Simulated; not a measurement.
Changing the depth of the damage R_p: transient enhanced diffusion after implantation: plus-n interstitials, dissolving clusters and loss to the surface. Computed by a small Python program. Command: `OMP_NUM_THREADS=1 python calculate.py 3019077 3019078 out.jsonl ted sweep`. One thread of a shared host (Intel(R) Xeon(R) Processor @ 2.30GHz), about 0.01 s of CPU time with the checks.

The implant leaves n Q interstitials in clusters at depth R_p. While clusters last they hold the free interstitials at a supersaturation S = C_I/C_I*; interstitials drain to the surface, and the part f_I of the dopant diffusion that uses interstitials speeds up in proportion to S.

Inputs (values chosen for the exercise, modelled on arsenic in silicon):
```
quantity                                        value      unit
dopant prefactor D0                              9.99    cm^2/s
dopant activation energy E                       4.02        eV
interstitial share f_I of the diffusion           0.4         -
prefactor of D_I C_I*                         1.4e+26  1/(cm s)
activation energy of D_I C_I*                    4.92        eV
prefactor S0 of the supersaturation           0.00016         -
energy E_S of the supersaturation                1.54        eV
implant dose Q                                8.9e+13    1/cm^2
interstitials kept per ion n                      1.5         -
surface recombination length L_s                  2.1        nm
starting width of the dopant profile sigma_0      3.9        nm
anneal (peak) temperature T                       800         C
hold time t                                       390         s
```

Anneal: isothermal.

Constants: k_B = 8.617333262e-05 eV/K.

Method:
- D* = D0 exp(-E/(k_B T)); D_I C_I* = P0 exp(-E_I/(k_B T)); S = 1 + S0 exp(E_S/(k_B T)); flux to the surface J = D_I C_I* (S - 1)/(R_p + L_s); D/D* = f_I S + (1 - f_I)/S, taking vacancies as depleted to 1/S. 1 nm = 1e-7 cm.
- Temperatures in kelvin are T(C) + 273.15.
- The clusters last tau = n Q/J. If they dissolve fully at this T, the extra budget is (D/D* - 1) D* tau.
- Isothermal: T is constant for the time t. Integrate dN/dt = -J while N > 0 from N = n Q, and d(Dt)/dt = D* (D/D*) while N > 0, D* afterwards; sigma^2 = sigma_0^2 + 2 (Dt).

One run for each value:
```
depth of the damage R_p (nm)  duration tau (s)  extra budget if complete (cm^2)  final width sigma (nm)
2.0                                       18.3                       2.6312e-14                   4.536
4.1                                       27.6                       3.9788e-14                   4.824
8.4                                       46.7                       6.7383e-14                   5.366
17.0                                      85.0                       1.2257e-13                   6.311
35.0                                     165.2                       2.3809e-13                   7.933
72.0                                     329.9                       4.7553e-13                  10.508
150.0                                    677.1                       9.7610e-13                  11.303
300.0                                   1344.9                       1.9387e-12                  11.303
```

What does the table show, and why?

Over the rows, duration tau (s) rises from 18.3 to 1340 (exponent d ln y / d ln x 0.58 between the first rows and 0.99 between the last); extra budget if complete (cm^2) rises from 2.63e-14 to 1.94e-12 (exponent d ln y / d ln x 0.58 between the first rows and 0.99 between the last); final width sigma (nm) rises from 4.54 to 11.3, flat over part of the range. Both scale with R_p + L_s, so well below L_s = 2.1 nm a shallower implant gains little.

Caution (all rows): at doses this high heavy ions amorphise the silicon, boron forms immobile clusters with interstitials, and loops may form; each changes the number of interstitials released. Caution (all rows): a constant S is a simplification: real clusters ripen, so S falls during the anneal; extrinsic diffusion, dopant clustering and the effect of the surface on the dopant profile are ignored.
